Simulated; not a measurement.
Interface traps by the conductance method, a continuum of levels: two steps of the calculation.

MOS capacitor on an n-type substrate; psi is the band bending, negative in depletion; only majority carriers are counted. The traps exchange electrons with the conduction band; their admittance lies in parallel with Cd, and that pair in series with Cox and Rs. w = 2 pi f.

Parameters, values chosen for the exercise:

| symbol | value | unit | meaning |
|---|---|---|---|
| Rs | 0.0031 | ohm cm^2 | series resistance times area |
| f | 27 | Hz | signal frequency |

Task 1. Parallel conductance and capacitance. With x = w tau: Gp/w = Cit ln(1 + x^2)/(2 x), Cp = Cd + Cit arctan(x)/x.

Cd = 157.53723 nF/cm^2
tau = 0.0040314202 s
Cit = 176.23943 nF/cm^2

Find: x; Gp/w; Cp.

Result 1.

x = 0.68391
Gp/w = 49.441 nF/cm^2
Cp = 312.11 nF/cm^2

The peak of Gp/w lies at x = 1.98 with the height 0.402 Cit; this frequency gives 0.281 Cit.

Task 2. What the bridge reads. Z = Rs + 1/(i w Cox) + 1/(Gp + i w Cp); the bridge reads 1/Z = Gm + i w Cm.

Cox = 426.31275 nF/cm^2
Gp/w = 49.441222 nF/cm^2
Cp = 312.11353 nF/cm^2

Find: Cm; Gm/w.

Result 2.

Cm = 181.3 nF/cm^2
Gm/w = 16.41 nF/cm^2

A small program, `OMP_NUM_THREADS=1 python calculate.py 2030099 2030100 out.jsonl`; Intel Xeon 2.30GHz, shared host, one thread, about 0.01 s.
